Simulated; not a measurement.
# Interstitial-substitutional diffusion of a fast metal impurity in a wafer (kick-out and dissociative mechanisms), step by step

A worked calculation. Computed by a small Python program that keeps every step. Command: `OMP_NUM_THREADS=1 python calculate.py 3009418 3009419 out.jsonl kickout walk`. One thread of a shared host (Intel(R) Xeon(R) Processor @ 2.30GHz), about 0.2 s of CPU time with the checks. Intermediate numbers are printed to about 5 digits and carried at full precision; extremes and crossings named in words are read from the listed rows.

The metal moves as an interstitial A_i and dissolves on lattice sites either by kicking out a self-interstitial (A_i = A_s + I) or by filling a vacancy (A_i + V = A_s). With A_i at its solubility, local equilibrium and c = C_s/C_s*, self-interstitials and vacancies obey C_I/C_I* = 1/c and C_V/C_V* = c.

Inputs (values chosen for the exercise, loosely like those of gold in silicon):

| quantity | value | unit |
|---|---|---|
| prefactor of D_i C_i* | 1.9e+21 | 1/(cm s) |
| energy of D_i C_i* | 2.99 | eV |
| prefactor of D_I C_I* | 1.3e+26 | 1/(cm s) |
| energy of D_I C_I* | 4.94 | eV |
| prefactor of D_V C_V* | 5.3e+22 | 1/(cm s) |
| energy of D_V C_V* | 4.14 | eV |
| prefactor of the solubility C_s* | 8.1e+22 | 1/cm^3 |
| energy of C_s* | 1.76 | eV |
| temperature T | 850 | C |
| wafer thickness d | 775 | um |
| time t | 6900 | s |

Constants: k_B = 8.617333262e-05 eV/K.

## Effective diffusivities

Each transport product and the solubility is prefactor x exp(-energy/(k_B T)). D_A = D_i C_i*/C_s*, D_K = D_I C_I*/C_s*, D_F = D_V C_V*/C_s*. Temperatures in kelvin are T(C) + 273.15.

solubility C_s* = 1.0258e+15 1/cm^3

D_A = 7.0963e-08 cm^2/s

D_K = 8.6342e-12 cm^2/s

D_F = 1.3687e-11 cm^2/s

D_A is 3200 times D_K + D_F: in a crystal free of sinks, and as long as D_K/c stays well below D_A, the removal of self-interstitials or the supply of vacancies limits its uptake.

## Diffusivity against concentration

In defect-free silicon dc/dt = d/dx [(D_K/c^2 + D_F) dc/dx], c = 1 at both faces. D_K = D_I C_I*/C_s* and D_F = D_V C_V*/C_s*. The two terms are equal at c* = sqrt(D_K/D_F). Take c = 1, 0.5, 0.2, 0.1, 0.03 and 0.01.

c* = 0.79426

Effective diffusivity (cm^2/s):

| c | kick-out term | total |
|---|---|---|
| 1.00 | 8.6342e-12 | 2.2321e-11 |
| 0.50 | 3.4537e-11 | 4.8223e-11 |
| 0.20 | 2.1585e-10 | 2.2954e-10 |
| 0.10 | 8.6342e-10 | 8.7710e-10 |
| 0.03 | 9.5935e-09 | 9.6072e-09 |
| 0.01 | 8.6342e-08 | 8.6355e-08 |

## Closed forms

Pure kick-out: the centre rises as c_m = (2/d) sqrt(pi D_K t) while c_m is small. Pure dissociative or sink-rich cases give erfc profiles with depth 2 sqrt(D_F t) or 2 sqrt(D_A t). The short time that the interstitial metal needs to fill the wafer is neglected.

centre value c_m, closed form = 0.011164

depth 2 sqrt(D_F t) = 6.1462 um

depth 2 sqrt(D_A t) = 442.56 um

Caution: the depth 2 sqrt(D_A t) exceeds half the wafer, so in a sink-rich wafer the profiles from the two faces overlap and a single erfc no longer holds.

## Profile at time t

Numerical solution on half the wafer: 70 cells graded towards the face (edges at (d/2)(j/70)^2.5), flux = -gradient of the potential u = -D_K/c + D_F c, start c = 1e-4, stiff integration with tolerance 1e-6; results hold three digits (further zeros are padding). Metal per area = 2 C_s* x integral of c over the half wafer.

Profile:

| depth (um) | c | erfc with D_F alone |
|---|---|---|
| 0.78 | 0.769 | 0.858 |
| 1.9 | 0.536 | 0.662 |
| 3.9 | 0.323 | 0.37 |
| 12 | 0.119 | 0.00576 |
| 39 | 0.0436 | < 1e-7 |
| 78 | 0.0254 | < 1e-7 |
| 160 | 0.0156 | < 1e-7 |
| 270 | 0.0121 | < 1e-7 |
| 370 | 0.0112 | < 1e-7 |

centre value c, numerical = 0.0112

metal dissolved per area = 2.31e+12 1/cm^2

c drops to 0.119 within 3 % of the half thickness and is 0.0112 at the centre: a U-shaped profile, since D_K/c^2 is small at the faces and large inside. The closed form gives 0.0112 at the centre.

Checks made by the program: numerical centre value without vacancies against the square-root law, at c_m = 0.03 (relative difference 3e-03).
